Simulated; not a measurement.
Capacitances from the charging energies.

Inverse problem. A double dot with total capacitances C1, C2 and mutual capacitance Cm has EC1 = q^2 C2/(C1 C2 - Cm^2), EC2 = q^2 C1/(C1 C2 - Cm^2), ECm = q^2 Cm/(C1 C2 - Cm^2). Find C1, C2 and Cm.

Constants: q = 1.602176634e-19 C. Results are converted to the units shown.

EC1, EC2 and ECm (meV): 2.4817280  2.7741371  0.93720848

Solution. The capacitance matrix is q^2 times the inverse of the energy matrix.

C1 = 74.0 aF
C2 = 66.2 aF
Cm = 25.0 aF

A small program, `OMP_NUM_THREADS=1 python calculate.py 2470008 2470009 out.jsonl`; Intel Xeon 2.30GHz, shared host, one thread, about 0.01 s.
